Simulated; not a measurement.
Worked calculation: Monte Carlo simulation of one carrier in a uniform electric field. Computed by a small Python program that keeps every step. Command: `OMP_NUM_THREADS=1 python calculate.py 3031786 3031787 out.jsonl mcfl walk`. One thread of a shared host (Intel(R) Xeon(R) Processor @ 2.30GHz), about 3 s of CPU time with the checks. Intermediate numbers are printed to about 7 digits and carried at full precision; extremes and crossings named in words are read from the listed rows.

The force e F acts along +z. Flights end at the constant total rate Gamma; the part of Gamma that the real rates do not fill is self-scattering, which leaves k unchanged. One valley, no impurities and no intervalley scattering.

Inputs (values chosen for the exercise, modelled on ZnSe):
```
quantity                                             value    unit
effective mass m                                     0.157     m_0
non-parabolicity alpha                                0.26    1/eV
static permittivity eps_s                              8.7       -
high-frequency permittivity eps_inf                    5.9       -
density rho                                           5270  kg/m^3
sound velocity v_l                                    4710     m/s
acoustic deformation potential D_A                     7.1      eV
optical phonon energy hbar w                          31.7     meV
lattice temperature T                                  300       K
electric field F                                       1.6   kV/cm
energy E_max up to which Gamma must cover the rates    0.6      eV
seed of the random numbers                            6830       -
```

Crystal: polar. Band: Kane.

starting wave vector (1/nm): 0.063  -0.22  0.025

Constants: k_B = 1.380649e-23 J/K; e = 1.602176634e-19 C; hbar = 1.054571817e-34 J s; m_0 = 9.1093837015e-31 kg; hbar = 6.582119569e-16 eV s; eps_0 = 8.8541878128e-12 F/m; k_B = 8.617333262e-05 eV/K.

## Total rate Gamma

Kane band: hbar^2 k^2/(2 m) = E (1 + alpha E), speed v = hbar k/(m (1 + 2 alpha E)), states per spin, volume and energy g(E) = m k (1 + 2 alpha E)/(2 pi^2 hbar^2); overlap factors are set to 1. Masses are multiplied by m_0 and all formulas are in SI units. Phonon occupation N_q = 1/(exp(hbar w/(k_B T)) - 1). Acoustic deformation potential (elastic, equipartition, absorption and emission together): 1/tau = 2 pi k_B T D_A^2 g(E)/(hbar rho v_l^2). Polar optical, unscreened: W = e^2 w (1/eps_inf - 1/eps_s) m (1 + 2 alpha E') ln|(k + k')/(k - k')| / (4 pi eps_0 hbar^2 k), times N_q for absorption (E' = E + hbar w) and N_q + 1 for emission (E' = E - hbar w > 0), with alpha = 0 for a parabolic band; mean cosine of the angle <cos> = (k^2 + k'^2)/(2 k k') - 1/ln|(k + k')/(k - k')|. Gamma is 1.05 times the largest total rate on the grid E = (j + 1/2) E_max/400, j = 0..399.

largest total rate = 56.29574 1e12/s

energy of the largest rate = 104.25 meV

Gamma = 59.11053 1e12/s

## Flight 1

Random numbers (0.02 to 0.98, from up to 60 sets tried for early real events), one row a flight:
```
       r1      r2      r3      r4
1  0.3437  0.6007  0.7317  0.2046
2  0.3723  0.2066  0.5643  0.5798
3  0.1182  0.4710  0.9157  0.4044
4  0.9453  0.7462  0.7076  0.7550
5  0.0805  0.6187  0.5063  0.1225
6  0.8550  0.2459  0.5226  0.7928
7  0.5635  0.4778  0.5445  0.8921
```

Flight: t = -ln(r1)/Gamma; k_z grows by e F t/hbar; E follows from the band; dz = (E_end - E_start)/(e F). Use row 1 of the random numbers.

flight time t = 18.06761 fs

k at the end of the flight (1/nm): 0.0630000  -0.2200000  0.0293919

energy at the end = 12.87514 meV

displacement dz = 0.3599161 nm

## Scattering event 1

Choice: with cumulative rates in the order acoustic, absorption, emission, the process is the first whose sum exceeds r2 Gamma; if none, self-scattering. Final state: E' = E, E + hbar w or E - hbar w gives k'. Isotropic processes: cos(theta) = 1 - 2 r3 from the z axis, phi = 2 pi r4, k' (sin theta cos phi, sin theta sin phi, cos theta). Polar processes: cos(b) = [1 + xi - (1 + 2 xi)^r3]/xi, xi = 2 k k'/(k - k')^2, b from the old direction n; new direction cos b n + sin b (cos phi e1 + sin phi e2), e1 = (z x n)/|z x n|, e2 = n x e1.

cumulative rates (1e12/s): acoustic 0.41332, absorption 17.56381, emission 17.56381

r2 Gamma = 35.50769 1e12/s

Process chosen: self-scattering

k after event 1, the start of the next flight (1/nm): 0.0630000  -0.2200000  0.0293919

## Flight 2

Use row 2 of the random numbers.

flight time t = 16.71539 fs

k at the end of the flight (1/nm): 0.0630000  -0.2200000  0.0334551

energy at the end = 12.93669 meV

displacement dz = 0.3847283 nm

## Scattering event 2

The formulas are those given above.

cumulative rates (1e12/s): acoustic 0.41432, absorption 17.56083, emission 17.56083

r2 Gamma = 12.21224 1e12/s

Process chosen: absorption

k after event 2, the start of the next flight (1/nm): -0.2716095  -0.2949351  -0.1591009

## All printed flights

Drift estimate: sum dz / sum t.

Flights:
```
flight    t (fs)  E at the end (meV)    dz (nm)          process  k_x (1/nm)  k_y (1/nm)  k_z (1/nm)
1       18.06761            12.87514   0.359916  self-scattering   0.0630000  -0.2200000   0.0293919
2       16.71539            12.93669   0.384728       absorption  -0.2716095  -0.2949351  -0.1591009
3       36.12516            43.99217  -4.028302         emission  -0.0468891   0.1679333   0.1428801
4        0.95166            12.30812   0.099706  self-scattering  -0.0468891   0.1679333   0.1431114
5       42.62351            13.04895   4.630206  self-scattering  -0.0468891   0.1679333   0.1534724
6        2.65018            13.09671   0.298512       absorption  -0.2035348   0.3596176  -0.1264714
7        9.70365            44.65654  -0.876115         emission  -0.1713291  -0.0219211  -0.1540661
```

drift estimate from these flights = 6848.560 m/s

3 of the 7 flights end in self-scattering. So few flights say little about the drift velocity: the estimate is noise at this length.

## Low-field mobility from the linear Boltzmann equation

On the grid E_j = (j + 1/2) hbar w/12 up to 20 k_B T + 2 hbar w, solve (sum of rates) l(E) = v(E) + W_abs <cos> l(E + hbar w) + W_em <cos> l(E - hbar w); mu_0 = e sum g v l exp(-E/k_B T)/(3 k_B T sum g exp(-E/k_B T)).

low-field mobility mu_0 = 559.0770 cm^2/(V s)

## Long runs: velocity against field

Each row: 250 carriers from a thermal start, 1600 flights each, the first half discarded, random numbers not printed; the error is the standard error over ten groups; the mean energy is taken at the ends of flights, which sample time evenly. Fields at which more than 0.02 % of the events exceed Gamma are left out.

Monte Carlo results:
```
F (kV/cm)  drift velocity (1e5 m/s)  error (1e5 m/s)  mu_0 F (1e5 m/s)  mean energy (meV)  real events (%)
0.4                          0.0300            0.014         0.0223631               39.7             55.5
0.8                          0.0590            0.014         0.0447262               39.4             55.5
1.6                          0.0892            0.013         0.0894523               39.6             55.6
3.2                          0.1800            0.013         0.1789046               39.8             55.8
6.4                          0.3410            0.012         0.3578093               41.0             56.5
```

At the lowest field the drift velocity is 1.34 +/- 0.63 of the ohmic value mu_0 F, at the highest 0.95 +/- 0.03. The mean energy goes from 40 to 41 meV against the parabolic-band thermal value 3 k_B T/2 = 39 meV: the curve ends near the ohmic line. Only 56 to 56 % of the events are real; the rest is the price of a constant Gamma.

Checks made by the program: energy gained in the printed flights against e F dz (relative difference 4e-09).
